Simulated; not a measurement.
Inputs raised by 5 %, one at a time: sublimation growth of silicon carbide: vapour species, transport through an inert gas, growth rate and heat balance. Computed by a small Python program. Command: `OMP_NUM_THREADS=1 python calculate.py 3120885 3120886 out.jsonl pvt sens`. One thread of a shared host (Intel(R) Xeon(R) Processor @ 2.30GHz), about 0.01 s of CPU time with the checks.

One-dimensional transport from source to seed; both surfaces are in equilibrium with SiC and carbon. Silicon is in excess in the vapour, so the carbon flux sets the growth. Molar volume of SiC 12.47 cm^3/mol; masses 28.09, 68.18 and 52.11 g/mol for Si, Si2C and SiC2.

Inputs (values chosen for the exercise, of the order of those over SiC in contact with graphite): A(Si) = 12.81; B(Si) = 27480 K; A(Si2C) = 14.92; B(Si2C) = 34230 K; A(SiC2) = 15.15; B(SiC2) = 34070 K; seed temperature T = 2290 K; source less seed temperature = 94 K; gap L = 4.2 cm; inert gas pressure p = 120 Pa; diffusivity at 273 K and 1e5 Pa = 0.094 cm^2/s; temperature exponent of D = 1.75; sticking coefficient alpha = 0.99; thermal conductivity of the crystal = 0.28 W/(cm K); heat released per mole of SiC = 594 kJ/mol; boule length = 3.2 cm.

Constants: k_B = 1.380649e-23 J/K; u = 1.6605390666e-27 kg; N_A = 6.02214076e+23 1/mol.

Method:
- log10(p_i/Pa) = A_i - B_i/T.
- Si/C = (p_Si + 2 p_Si2C + p_SiC2)/(p_Si2C + 2 p_SiC2); the carbon carried is p_Si2C + 2 p_SiC2.
- D = D0 (T_m/273)^n (1e5/p) at the mean temperature T_m. Flux of species i: J_i = (p_source - p_seed)/(R_d + R_i), R_d = k_B T_m L/D, R_i = 2 sqrt(2 pi m_i k_B T_m)/alpha for the two surfaces. Growth rate = (J_Si2C + 2 J_SiC2) V_m/N_A.
- Excess silicon = (J_Si + 2 J_Si2C + J_SiC2)/(J_Si2C + 2 J_SiC2) - 1.
- The heat of growth q = rate x heat/V_m must flow back through the boule and raises its face by q h/k. With the back of the boule held at T, the face sits at T + x where x = q(T + x, dT - x) h/k; other heat flows are left out.

Runs; columns: (1) input moved; (2) from; (3) to; (4) growth rate (mm/h); (5) rate with self-heating (mm/h); (6) Si/C in the vapour at the seed; (7) excess silicon per SiC grown:
```
(1)                                               (2)     (3)     (4)     (5)    (6)     (7)
base run                                            -       -  0.2318  0.2277  2.180  0.7677
source less seed temperature (K)                   94    98.7  0.2530  0.2484  2.180  0.7593
gap L (cm)                                        4.2    4.41  0.2215  0.2177  2.180  0.7670
inert gas pressure p (Pa)                         120     126  0.2215  0.2177  2.180  0.7670
diffusivity at 273 K and 1e5 Pa (cm^2/s)        0.094  0.0987  0.2427  0.2381  2.180  0.7684
thermal conductivity of the crystal (W/(cm K))   0.28   0.294  0.2318  0.2279  2.180  0.7677
boule length (cm)                                 3.2    3.36  0.2318  0.2275  2.180  0.7677
```

Exponents ln(y'/y) / ln(x'/x):
```
input                                growth rate  rate with self-heating  Si/C in the vapour at the seed  excess silicon per SiC grown
source less seed temperature               1.786                   1.786                               0                        -0.225
gap L                                     -0.938                  -0.921                               0                        -0.019
inert gas pressure p                      -0.938                  -0.921                               0                        -0.019
diffusivity at 273 K and 1e5 Pa            0.935                   0.917                               0                         0.020
thermal conductivity of the crystal        0.000                   0.018                               0                         0.000
boule length                               0.000                  -0.019                               0                         0.000
```

To which inputs is each result most sensitive?

Among the inputs moved here: growth rate answers most in size to source less seed temperature (exponent +1.786), next to gap L (-0.938); its exponent is below 0.0005 for thermal conductivity of the crystal, boule length. Rate with self-heating answers most in size to source less seed temperature (exponent +1.786), next to gap L (-0.921). Si/C in the vapour at the seed hardly depends on these (all exponents below 0.005). Excess silicon per SiC grown answers most in size to source less seed temperature (exponent -0.225), next to diffusivity at 273 K and 1e5 Pa (+0.020); its exponent is below 0.0005 for thermal conductivity of the crystal, boule length.
